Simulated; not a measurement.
Worked calculation: scattering rates of a carrier in a spherical band by Fermi's golden rule. Computed by a small Python program that keeps every step. Command: `OMP_NUM_THREADS=1 python calculate.py 3025026 3025027 out.jsonl scatter walk`. One thread of a shared host (Intel(R) Xeon(R) Processor @ 2.30GHz), about 0.01 s of CPU time with the checks. Intermediate numbers are printed to about 6 digits and carried at full precision; extremes and crossings named in words are read from the listed rows.

For isotropic or elastic processes the rate listed is the momentum relaxation rate; for polar optical scattering the out-scattering rate W and the momentum rate W (1 - (k'/k) <cos>) differ. Transfer to upper valleys is left out, so total rates above their minima (about 0.3 eV in GaAs) are too low.

Inputs (values chosen for the exercise, modelled on GaAs):
```
quantity                               value    unit
effective mass m                      0.0661     m_0
non-parabolicity alpha                  0.58    1/eV
static permittivity eps_s               12.9       -
high-frequency permittivity eps_inf     10.9       -
density rho                             5320  kg/m^3
sound velocity v_l                      5100     m/s
acoustic deformation potential D_A       8.3      eV
optical phonon energy hbar w            36.7     meV
piezoelectric coupling K               0.047       -
ionised impurity density N_I         1.7e+18  1/cm^3
temperature T                            500       K
carrier energy E                          23     meV
neutral impurity density N_n         4.6e+17  1/cm^3
```

Crystal: polar. Band: Kane. Impurity formula: Brooks-Herring. Further scattering: neutral impurities.

Constants: m_0 = 9.1093837015e-31 kg; e = 1.602176634e-19 C; hbar = 1.054571817e-34 J s; k_B = 8.617333262e-05 eV/K; eps_0 = 8.8541878128e-12 F/m; k_B = 1.380649e-23 J/K; hbar = 6.582119569e-16 eV s.

## The band at energy E

Kane band: hbar^2 k^2/(2 m) = E (1 + alpha E), speed v = hbar k/(m (1 + 2 alpha E)), states per spin, volume and energy g(E) = m k (1 + 2 alpha E)/(2 pi^2 hbar^2); overlap factors are set to 1. Masses are multiplied by m_0 and all formulas are in SI units.

wave number k = 0.201086 1/nm

speed v = 343029 m/s

g(E) = 9.07266e+18 1/(eV cm^3)

Non-parabolicity raises g(E) by a factor 1.034 and changes the speed by a factor 0.980 against a parabolic band at the same E.

## Phonon occupation and screening length

Phonon occupation N_q = 1/(exp(hbar w/(k_B T)) - 1). Debye screening by free carriers of density N_I: L_s = sqrt(eps_s eps_0 k_B T/(e^2 N_I)).

N_q = 0.744161

screening length L_s = 4.25071 nm

Above the threshold emission is favoured over absorption by (N_q + 1)/N_q = exp(hbar w/k_B T) = 2.34, apart from the density of final states. Caution: the doping exceeds half the effective density of states of one valley, so Debye screening (where used) and free final states are rough assumptions.

## Acoustic phonons

Acoustic deformation potential (elastic, equipartition, absorption and emission together): 1/tau = 2 pi k_B T D_A^2 g(E)/(hbar rho v_l^2).

acoustic rate = 2.97650e+11 1/s

## Polar optical phonons

Polar optical, unscreened: W = e^2 w (1/eps_inf - 1/eps_s) m (1 + 2 alpha E') ln|(k + k')/(k - k')| / (4 pi eps_0 hbar^2 k), times N_q for absorption (E' = E + hbar w) and N_q + 1 for emission (E' = E - hbar w > 0), with alpha = 0 for a parabolic band; mean cosine of the angle <cos> = (k^2 + k'^2)/(2 k k') - 1/ln|(k + k')/(k - k')|. Momentum rate of a polar process: W (1 - (k'/k) <cos>).

Polar optical processes at E:
```
process                 W (1/s)     <cos>  momentum rate (1/s)
optical absorption  5.61147e+12  0.422545          1.75147e+12
optical emission              0  0.000000                    0
```

E lies below hbar w, so emission is forbidden. The 1/q^2 coupling favours forward scattering: for absorption <cos> = 0.42 and the momentum rate is 0.31 times W.

## Ionised impurities

Singly charged impurities, momentum relaxation: 1/tau = N_I e^4 m (1 + 2 alpha E) Phi/(8 pi (eps_s eps_0)^2 hbar^3 k^3), with alpha = 0 for a parabolic band. Brooks-Herring: Phi = ln(1 + b) - b/(1 + b), b = 4 k^2 L_s^2.

b = 2.92243

ionised-impurity rate = 1.37682e+13 1/s

## All rates at E

Piezoelectric (elastic, unscreened, momentum relaxation): 1/tau = e^2 K^2 k_B T m (1 + 2 alpha E)/(2 pi eps_s eps_0 hbar^3 k), with alpha = 0 for a parabolic band. Neutral impurities (Erginsoy): 1/tau = 20 N_n a_B hbar/m, a_B = 4 pi eps_s eps_0 hbar^2/(m e^2). Rates add: 1/tau_m is the sum, and the mean free path is v tau_m.

Momentum relaxation rates:
```
process              rate (1/s)  share (%)
acoustic            2.97650e+11   0.163218
optical absorption  1.75147e+12   0.960426
optical emission              0          0
piezoelectric       1.42978e+11  0.0784023
ionised impurity    1.37682e+13    7.54985
neutral impurity    1.66404e+14    91.2481
```

momentum relaxation time tau_m = 5.48354 fs

mean free path = 1.88102 nm

The largest rate is neutral impurity (91 %), then ionised impurity (8 %). Caution: hbar/tau is more than half the carrier energy, so the golden rule and a sharp energy lose their meaning. Caution: Erginsoy's formula holds for k a_B below about 0.5 and for dopants that stay neutral, which means low temperature; elsewhere it is only a rough constant rate.

## Rates against energy

The formulas are those given above.

Momentum relaxation rates (1e12/s) and the total time:
```
E (meV)  acoustic  optical absorption  optical emission  piezoelectric  ionised impurity  neutral impurity  tau_m (fs)
3.7       0.11613             1.95682           0.00000       0.350645           21.9990           166.404     5.24037
9.2       0.18458             1.88817           0.00000       0.223427           20.3211           166.404     5.29042
18.0      0.26145             1.79619           0.00000       0.160938           15.7444           166.404     5.42397
33.0      0.36159             1.67436           0.00000       0.120369           10.9007           166.404     5.57225
40.0      0.40201             1.62813           3.59871       0.109967            9.4732           166.404     5.50613
55.0      0.48127             1.54495           5.66936       0.094937            7.3502           166.404     5.50829
81.0      0.60498             1.43606           5.51781       0.079866            5.2356           166.404     5.57793
130.0     0.81712             1.29975           4.66402       0.065436            3.3346           166.404     5.66301
220.0     1.18722             1.15749           3.75881       0.053579            1.9496           166.404     5.73032
370.0     1.81945             1.03923           3.09685       0.045326            1.1167           166.404     5.76299
```

The largest rate is neutral impurity from 3.70 to 370 meV. Crossing hbar w = 36.7 meV opens emission: tau_m goes from 5.57 to 5.51 fs between the two rows around it. The impurity rate goes between the last rows as E^-1.07; the acoustic rate follows g(E) and grows by a factor 15.7 over the table (10.0 for a parabolic band). At 3.7, 9.2, 18, 33, 40, 55, 81, 130, 220 meV hbar/tau exceeds E/2, so the golden rule loses its meaning there. Erginsoy's formula holds for k a_B below about 0.5 and for dopants that stay neutral, which means low temperature; elsewhere it is only a rough constant rate.

Checks made by the program: mean cosine against numerical integration over the angle (relative difference below 1e-10); Brooks-Herring rate against the angular integral of the screened Coulomb matrix element (relative difference below 1e-10).
